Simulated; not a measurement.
Worked calculation: speciation in dilute and buffered hydrofluoric acid, oxide etch rate and bath loading. Computed by a small Python program that keeps every step. Command: `OMP_NUM_THREADS=1 python calculate.py 3120293 3120294 out.jsonl hfetch walk`. One thread of a shared host (Intel(R) Xeon(R) Processor @ 2.30GHz), about 0.01 s of CPU time with the checks. Intermediate numbers are printed to about 5 digits and carried at full precision; extremes and crossings named in words are read from the listed rows.

Concentrations stand for activities, NH4+ and Cl- are spectators, and water ionisation is neglected. H, F and HF2 denote the ions H+, F- and HF2-. The base temperature is 298 K.

Inputs (values chosen for the exercise, of the order of those for thermal oxide at room temperature): HF added = 0.041 mol/L; NH4F added = 0.013 mol/L; HCl added = 0 mol/L; K1 = [H][F]/[HF] = 0.000653 mol/L; K2 = [HF2]/([HF][F]) = 3.79 L/mol; K3 = [H2F2]/[HF]^2 = 2.52 L/mol; rate constant of neutral HF k_a = 16 nm L/(min mol); rate constant of HF2 k_b = 52 nm L/(min mol); activation energy = 0.39 eV; temperature error = 2.3 K; oxide removed per wafer = 34 nm; wafer diameter = 20 cm; bath volume = 20 L; wafers processed = 1000.

Constants: k_B = 8.617333262e-05 eV/K.

## One trial

Fluoride balance: [HF] + [F] + 2 [HF2] + 2 [H2F2] = HF added + NH4F added. Acid balance: [H] + [HF] + [HF2] + 2 [H2F2] = HF added + HCl added. For a trial [H], [HF] = [H][F]/K1, and the fluoride balance is a quadratic in [F]. Take pH = 3. The residual is the left side of the acid balance less the right.

[F] = 0.018250 mol/L

[HF] = 0.027948 mol/L

[HF2] = 0.0019330 mol/L

[H2F2] = 0.0019683 mol/L

residual = -0.0061828 mol/L

The residual is negative, so the pH lies below 3.

## Bisection in pH

Ten halvings of the interval from -1 to 7; a positive residual moves the lower end up.

Steps:
```
step       low      high  trial pH  residual (mol/L)
1     -1.00000  7.000000    3.0000       -6.1828e-03
2     -1.00000  3.000000    1.0000        1.1267e-01
3      1.00000  3.000000    2.0000        1.9849e-02
4      2.00000  3.000000    2.5000        7.4010e-03
5      2.50000  3.000000    2.7500        1.0565e-03
6      2.75000  3.000000    2.8750       -2.4543e-03
7      2.75000  2.875000    2.8125       -6.6936e-04
8      2.75000  2.812500    2.7812        2.0108e-04
9      2.78125  2.812500    2.7969       -2.3227e-04
10     2.78125  2.796875    2.7891       -1.5130e-05
```

## Equilibrium

The root is refined to 1e-13 in pH = -log10 [H].

pH = 2.7885

[F] = 0.013025 mol/L

[HF] = 0.032460 mol/L

[HF2] = 0.0016024 mol/L

[H2F2] = 0.0026552 mol/L

The largest share of the fluorine, 60 %, is in HF.

## Etch rate

Rate = k_a ([HF] + 2 [H2F2]) + k_b [HF2], an empirical two-term form. Time = oxide/rate; a temperature error changes the rate by exp((E_a/k_B)(1/298 - 1/(298 + error))) - 1.

etch rate = 0.68765 nm/min

share of HF2 in the rate = 12.117 %

etch time = 2966.6 s

rate change from the temperature error = 12.335 %

## Trading HF for NH4F at fixed fluoride

Total fluoride is held at HF + NH4F added, without HCl; x is the share added as HF.

Against x:
```
x         pH  [F] (mol/L)  [HF] (mol/L)  [HF2] (mol/L)  rate (nm/min)
0.05  4.5457     0.050900      0.002219      0.0004280        0.05815
0.15  4.0142     0.044866      0.006650      0.0011307        0.16876
0.30  3.6216     0.036219      0.013256      0.0018196        0.32088
0.40  3.4268     0.030724      0.017612      0.0020507        0.41344
0.50  3.2502     0.025449      0.021906      0.0021129        0.49907
0.60  3.0782     0.020415      0.026109      0.0020201        0.57776
0.75  2.8065     0.013427      0.032108      0.0016340        0.68184
0.90  2.4917     0.007555      0.037297      0.0010680        0.76447
1.00  2.2620     0.004753      0.039820      0.0007174        0.80230
```

[HF2] is largest at x = 0.5 and the rate at x = 1 among these rows; HF2 needs both HF and F.

## Bath loading

Loading: SiO2 + 6 HF -> 2 H + SiF6(2-) + 2 H2O. With y mol/L of oxide dissolved, 6 y of fluoride is bound and 4 y of acid is used up: the balances use fluoride - 6 y and acid - 4 y. y = wafers x area x thickness x 0.03745 mol/cm^3/volume, one face of each wafer.

oxide dissolved y = 2.0001 mmol/L

pH after loading = 2.7501

rate after loading = 0.53514 nm/min

change of the rate = -22.178 %

Checks made by the program: charge balance [H] + [NH4] = [F] + [HF2] + [Cl] (relative difference below 1e-10).
